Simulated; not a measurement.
Diffusion-limited precipitation (Ham) of oxygen in silicon, with curvature and internal gettering. Changing the starting radius r0. Computed by a small Python program. Command: `OMP_NUM_THREADS=1 python calculate.py 3031670 3031671 out.jsonl oxyprecip sweep`. One thread of a shared host (Intel(R) Xeon(R) Processor @ 2.30GHz), about 0.03 s of CPU time with the checks.

N equal spheres grow from a supersaturated solution; each draws the steady flux of an isolated sphere, and the matrix concentration C falls as they grow.

Inputs (values chosen for the exercise, modelled on interstitial oxygen and iron in Czochralski silicon): oxygen concentration C0 = 8.6e+17 1/cm^3; solubility prefactor = 7.7e+22 1/cm^3; solubility energy = 1.53 eV; diffusion prefactor = 0.15 cm^2/s; diffusion energy = 2.54 eV; oxygen density in the precipitate C_p = 4.6e+22 1/cm^3; interface energy gamma = 0.27 J/m^2; precipitate density N = 2e+09 1/cm^3; temperature T = 1025 C; time t = 7 h.

Constants: k_B = 8.617333262e-05 eV/K; k_B = 1.380649e-23 J/K.

Method:
- C* and D are prefactor x exp(-energy/(k_B T)); S = C0/C*; capillary length l = 2 gamma/(C_p k_B T); critical radius r_c = l/ln S (strain ignored).
- Temperatures in kelvin are T(C) + 273.15.
- dr/dt = D (C - C* exp(l/r))/(C_p r), C = C0 - (4 pi/3) N C_p (r^3 - r0^3), integrated adaptively (tolerance 1e-10); oxygen precipitated = C0 - C, its share of the excess = (C0 - C)/(C0 - C*).

One run for each value:
```
starting radius r0 (nm)  radius r (nm)  oxygen precipitated (1/cm^3)  critical radius r_c (nm)
0.40                            41.413                    2.7372e+16                   0.28794
0.61                            41.417                    2.7379e+16                   0.28794
0.94                            41.424                    2.7392e+16                   0.28794
1.40                            41.438                    2.7419e+16                   0.28794
2.20                            41.473                    2.7486e+16                   0.28794
3.40                            41.554                    2.7636e+16                   0.28794
5.10                            41.725                    2.7943e+16                   0.28794
7.80                            42.133                    2.8640e+16                   0.28794
12.00                           43.090                    3.0165e+16                   0.28794
```

Over the rows, radius r (nm) rises from 41.4 to 43.1; oxygen precipitated (1/cm^3) rises from 2.74e16 to 3.02e16 (exponent d ln y / d ln x 6.1e-4 between the first rows and 0.12 between the last). Before depletion r^2 grows by nearly the same amount for every seed well above r_c, so the start matters only while r0 is comparable with r; seeds near r_c lag.

Caution (all rows): a critical radius of a few angstrom is a cluster of a few atoms, where a continuum interface energy is only a guide.
